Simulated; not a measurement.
# Worked calculation: p-n heterojunction, non-linear Poisson equation by Newton steps, Fermi-Dirac statistics

A small program, about 0.1 s, one thread, Intel Xeon 2.30GHz (shared host): `OMP_NUM_THREADS=1 python calculate.py 2040015 2040016 out.jsonl` Printed values are rounded.

One dimension, material 1 (p-type) at x < 0 and material 2 (n-type) at x > 0. Band edges: Ec = -psi in material 1 and -psi + dEc in material 2, Ev = Ec - Eg. Flat quasi-Fermi levels: 0 for holes, +V for electrons. n = Nc F((EFn - Ec)/Vt), p = Nv F((Ev - EFp)/Vt), with F(eta) = F_1/2(eta) = (2/sqrt(pi)) int_0^infinity sqrt(u) du/(1 + exp(u - eta)) (Fermi-Dirac statistics); full ionisation, no interface charge, classical densities; the doping types are chosen for the exercise.

Inputs (values chosen for the exercise); band and dielectric values close to those of SiGe and Si:
- T = 400 K (temperature)
- Eg1 = 0.903 eV (band gap of material 1)
- er1 = 13 (relative permittivity of material 1)
- Nc1 = 2.96e19 cm^-3 (conduction-band density of states of material 1)
- Nv1 = 1.55e19 cm^-3 (valence-band density of states of material 1)
- Eg2 = 1.11 eV (band gap of material 2)
- er2 = 11.6 (relative permittivity of material 2)
- Nc2 = 4.25e19 cm^-3 (conduction-band density of states of material 2)
- Nv2 = 4.11e19 cm^-3 (valence-band density of states of material 2)
- dEc = 0.01 eV (conduction-band offset Ec2 - Ec1)
- N1 = 2.8e18 cm^-3 (acceptor density of material 1)
- N2 = 3.7e17 cm^-3 (donor density of material 2)
- V = 0.12 V (bias of side 1 against side 2)

Constants: q = 1.602176634e-19 C, kB = 1.380649e-23 J/K, Vt = kB T/q, eps0 = 8.8541878128e-14 F/cm where lengths are in cm. Results are converted to the units shown.

## Offsets and end potentials

dEv = Ev1 - Ev2 = Eg2 - Eg1 - dEc. Neutrality of the majority carriers far from the junction: Nv1 F((-psi_L - Eg1)/Vt) = N1 and Nc2 F((V + psi_R - dEc)/Vt) = N2. Total bending psi_R - psi_L.

dEv = 0.197 eV
psi_L = -0.846211 V
psi_R = -0.273408 V
psi_R - psi_L = 0.572803 V

The alignment is straddling (type I): dEc and dEv have the same sign.

## Permittivity of the intervals

x, node 0 to 10 (nm): [-30.8, -22.4, -15.6, -9.94, -5.33, -1.55, 1.55, 8.15, 22.2, 52.1, 116]

er1 or er2; the interface lies midway in its interval, which gets the series value 2 er1 er2/(er1 + er2).

eps_r, interval 0 to 9: [13, 13, 13, 13, 13, 12.2602, 11.6, 11.6, 11.6, 11.6]

## Couplings between neighbouring nodes

a_i = eps0 eps_r/h_i for the interval from node i to i + 1, with h_i = x_(i+1) - x_i in cm.

coupling a_i, interval 0 to 9 (F/cm^2): [1.37029e-6, 1.69271e-6, 2.03365e-6, 2.49684e-6, 3.04509e-6, 3.50173e-6, 1.55619e-6, 7.31022e-7, 3.43507e-7, 1.60733e-7]

## Starting potential

material, node 0 to 10: [1, 1, 1, 1, 1, 1, 2, 2, 2, 2, 2]

A straight line in x from psi_L to psi_R.

psi at the start, node 0 to 10 (V): [-0.846211, -0.813435, -0.786902, -0.764817, -0.746829, -0.732080, -0.719984, -0.694231, -0.639409, -0.522741, -0.273408]

## Iteration 1: densities, residual and Jacobian diagonal

n_i = Nc F(a_n), a_n = (V - Ec_i)/Vt; p_i = Nv F(a_p), a_p = (Ec_i - Eg)/Vt; rho_i = p_i - n_i + C_i with C = -N1 or +N2; g_i = (Nc F'(a_n) + Nv F'(a_p))/Vt with F' = F_-1/2(eta) = (1/sqrt(pi)) int_0^infinity u^(-1/2) du/(1 + exp(u - eta)). Box widths w_i = (h_(i-1) + h_i)/2 in cm. Residual F_i = a_i (psi_(i+1) - psi_i) - a_(i-1) (psi_i - psi_(i-1)) + q rho_i w_i; Jacobian: a_(i-1) and a_i beside the diagonal, b_i = -a_(i-1) - a_i - q g_i w_i on it. The two end nodes are fixed.

```
node   n (cm^-3)   p (cm^-3)
0     2.09620e10      2.8e18
1     5.42493e10  1.12393e18
2     1.17138e11  5.27639e17
3     2.22308e11  2.79598e17
4     3.74621e11  1.66348e17
5     5.74678e11  1.08582e17
6     8.76860e11  6.69649e14
7     1.85097e12  3.17233e14
8     9.08089e12  6.46623e13
9     2.67964e14  2.19130e12
10        3.7e17   1.58213e9
```

```
node  residual F (C/cm^2)  diagonal b (F/cm^2)
1             -2.04087e-7          -6.93434e-6
2             -2.26817e-7          -5.23613e-6
3             -2.07358e-7          -5.19361e-6
4             -1.77011e-7          -5.86507e-6
5             -1.50893e-7          -6.72002e-6
6              2.65223e-8          -5.05944e-6
7              6.12593e-8          -2.28874e-6
8              1.30289e-7          -1.07528e-6
9              2.77826e-7          -5.10130e-7
```

## Iteration 1: Newton step

Solve the tridiagonal system a_(i-1) d_(i-1) + b_i d_i + a_i d_(i+1) = -F_i for nodes 1 to 9, with d = 0 on fixed nodes. Each component d is damped to sign(d) Vt ln(1 + |d|/Vt) before it is added.

Newton step d, before damping, node 1 to 9 (V): [-0.058254, -0.118074, -0.143991, -0.120294, -0.055498, 0.041194, 0.241767, 0.585451, 0.938845]
psi after iteration 1, node 0 to 10 (V): [-0.846211, -0.847544, -0.838171, -0.821495, -0.798596, -0.765149, -0.692883, -0.622494, -0.539809, -0.407592, -0.273408]

## Iteration 2: densities, residual and Jacobian diagonal

As before.

```
node   n (cm^-3)   p (cm^-3)
0     2.09620e10      2.8e18
1     2.01669e10  2.90356e18
2     2.64689e10  2.24554e18
3     4.29384e10  1.41076e18
4     8.34367e10  7.37228e17
5     2.20177e11  2.82287e17
6     1.92478e12  3.05068e14
7     1.48337e13  3.95851e13
8     1.63317e14  3.59541e12
9     7.56606e15  7.76037e10
10        3.7e17   1.58213e9
```

```
node  residual F (C/cm^2)  diagonal b (F/cm^2)
1              3.03030e-8          -1.26860e-5
2             -3.72963e-8          -9.91334e-6
3             -9.10335e-8          -7.79300e-6
4             -9.39669e-8          -6.95570e-6
5              1.24424e-8          -6.99530e-6
6             -1.14741e-7          -5.05862e-6
7              1.21165e-8          -2.28747e-6
8              1.15186e-7          -1.07623e-6
9              2.48491e-7          -6.69169e-7
```

## Iteration 2: Newton step

As before.

Newton step d, before damping, node 1 to 9 (V): [0.001414, -0.007303, -0.018438, -0.015139, 0.011395, 0.032376, 0.153332, 0.394303, 0.573751]
psi after iteration 2, node 0 to 10 (V): [-0.846211, -0.846158, -0.844795, -0.836264, -0.811146, -0.755304, -0.670054, -0.564058, -0.452917, -0.308649, -0.273408]

## Course of the Newton iteration

Stop when the largest undamped |d| is below 1e-9 V, or after 80 iterations.

Course of the iteration:
```
iteration  largest |F| (C/cm^2)  largest |d| (V)  at node
1                       2.78e-7            0.939        9
2                       2.48e-7            0.574        9
3                       1.34e-7           0.0976        8
4                       5.08e-8           0.0404        8
5                       1.49e-8           0.0111        8
6                       1.60e-9          1.11e-3        8
7                      1.92e-11          1.31e-5        8
8                      2.76e-15          1.87e-9        8
9                       < 1e-19          < 1e-13        6
```

Converged in 9 iterations. Once the step is below 0.1 Vt, 3 more iteration(s) reach the threshold: near the solution the error is roughly squared each time.

## Band edges, densities and displacement

converged psi, node 0 to 10 (V): [-0.846211, -0.846084, -0.845285, -0.841188, -0.825994, -0.787060, -0.717476, -0.579405, -0.369200, -0.277475, -0.273408]

Ec, Ev, n and p as defined; D = a_k (psi_(k+1) - psi_k) on the interval that holds the interface.

```
node   Ec (eV)    Ev (eV)   n (cm^-3)   p (cm^-3)
0     0.846211  -0.056789  2.09620e10      2.8e18
1     0.846084  -0.056916  2.10393e10  2.79032e18
2     0.845285  -0.057715  2.15329e10  2.73008e18
3     0.841188  -0.061812  2.42506e10  2.44014e18
4     0.825994  -0.077006  3.76844e10  1.60053e18
5     0.787060  -0.115940  1.16601e11  5.30039e17
6     0.727476  -0.382524  9.43025e11  6.22665e14
7     0.589405  -0.520595  5.17777e13  1.13406e13
8     0.379200  -0.730800  2.30424e16  2.54781e10
9     0.287475  -0.822525  3.28938e17   1.78023e9
10    0.283408  -0.826592      3.7e17   1.58213e9
```

D = 243.664 nC/cm^2

## Check against the first integral

Exact first integral: on each side D^2/(2 eps0 er) = G, G = q [Vt (nI_j - nI_b) + Vt (pI_j - pI_b) - C (psi_j - psi_b)], with C = -N1 or +N2, b the neutral end of that side, and nI, pI the densities with F_1/2 replaced by F_3/2(eta) = (4/(3 sqrt(pi))) int_0^infinity u^(3/2) du/(1 + exp(u - eta)). D is continuous, so er1 G1(psi_j) = er2 G2(psi_j) fixes psi_j. Ends from Nv1 F((-psi_L - Eg1)/Vt) = N1 and Nc2 F((V + psi_R - dEc)/Vt) = N2. D is counted positive when psi rises towards material 2.

psi_j = -0.760311 V
D = 234.759 nC/cm^2
psi_j - psi_L = 0.0859002 V
psi_R - psi_j = 0.486903 V
Ec1 - EFn at the interface = 0.640311 eV
Ec2 - EFn at the interface = 0.650311 eV

Material 2 takes 85.0 % of the bending. The 11-node mesh gave D = 243.7 nC/cm^2, 3.8 % above the exact value in size.
